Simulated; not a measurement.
Competing polymorphs of an oxide film: bulk, surface, grain-boundary, dopant and field terms: one step, computed by a small program.

Phases: monoclinic m (reference), polar orthorhombic o, tetragonal t. Free energies per formula unit (f.u.); 1 J/m^2 x angstrom^3/nm = 6.241509 meV.

Task: A field. The polar phase gains -P E Omega (1 microcoulomb/cm^2 x MV/cm x angstrom^3 = 0.006241509 meV); the dielectric term -(1/2) eps_0 (eps - 1) E^2 Omega is left out. Where t lies below o, o is reached at E_up = [G(o) - G(t)]/(P Omega), else 0.

Inputs (values chosen for the exercise, of the order of those of hafnia and zirconia): volume per formula unit Omega = 33.9 angstrom^3; temperature T = 300 K; polarisation of o = 47 microcoulomb/cm^2; field E = 3.7 MV/cm.

G(t) - G(o) = -24.07767 meV/f.u.

Give: gain P E Omega; G(t) - G(o) in the field; crossing field E_up.

Result:

gain P E Omega = 36.80 meV/f.u.

G(t) - G(o) in the field = 12.72 meV/f.u.

crossing field E_up = 2.421 MV/cm

Caution: this is an equilibrium ranking; real films often keep the phase that nucleates first on cooling from t.

The run behind this needed 0.01 s of wall time on one thread of Intel Xeon at 2.3 GHz. The host was shared, so the time is rough.
